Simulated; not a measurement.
Sublimation growth of silicon carbide: vapour species, transport through an inert gas, growth rate and heat balance: one step, computed by a small program. Command: `OMP_NUM_THREADS=1 python calculate.py 3120673 3120674 out.jsonl pvt walk`. One thread of a shared host (Intel(R) Xeon(R) Processor @ 2.30GHz), about 0.01 s of CPU time with the checks.

One-dimensional transport from source to seed; both surfaces are in equilibrium with SiC and carbon. Silicon is in excess in the vapour, so the carbon flux sets the growth. Molar volume of SiC 12.47 cm^3/mol; masses 28.09, 68.18 and 52.11 g/mol for Si, Si2C and SiC2.

Question. Transport and growth rate. log10(p_i/Pa) = A_i - B_i/T. D = D0 (T_m/273)^n (1e5/p) at the mean temperature T_m. Flux of species i: J_i = (p_source - p_seed)/(R_d + R_i), R_d = k_B T_m L/D, R_i = 2 sqrt(2 pi m_i k_B T_m)/alpha for the two surfaces. Growth rate = (J_Si2C + 2 J_SiC2) V_m/N_A. Excess silicon = (J_Si + 2 J_Si2C + J_SiC2)/(J_Si2C + 2 J_SiC2) - 1.

Inputs (values chosen for the exercise, of the order of those over SiC in contact with graphite):
```
quantity                         value    unit
A(Si)                            12.83       -
B(Si)                            27480       K
A(Si2C)                          14.91       -
B(Si2C)                          34230       K
A(SiC2)                          15.07       -
B(SiC2)                          34120       K
seed temperature T                2310       K
source less seed temperature        44       K
gap L                              3.7      cm
inert gas pressure p             13000      Pa
diffusivity at 273 K and 1e5 Pa  0.089  cm^2/s
temperature exponent of D          1.7       -
sticking coefficient alpha        0.33       -
boule length                       1.5      cm
```

Constants: k_B = 1.380649e-23 J/K; u = 1.6605390666e-27 kg; N_A = 6.02214076e+23 1/mol.

Give: D; R_d/R_i for SiC2; fluxes; growth rate; excess silicon per SiC grown; time for the boule at this rate.

Answer.

D = 26.25 cm^2/s

R_d/R_i for SiC2 = 566.0

fluxes (1/(cm^2 s)): Si 1.264e+15, Si2C 2.424e+14, SiC2 3.894e+14

growth rate = 7.612e-04 mm/h

excess silicon per SiC grown = 1.094

time for the boule at this rate = 19706 h

Diffusion through the gas limits the rate. These fluxes carry 1.1 silicon atoms per SiC beyond what growth needs; they must escape or react with the walls, and the source is left rich in carbon.
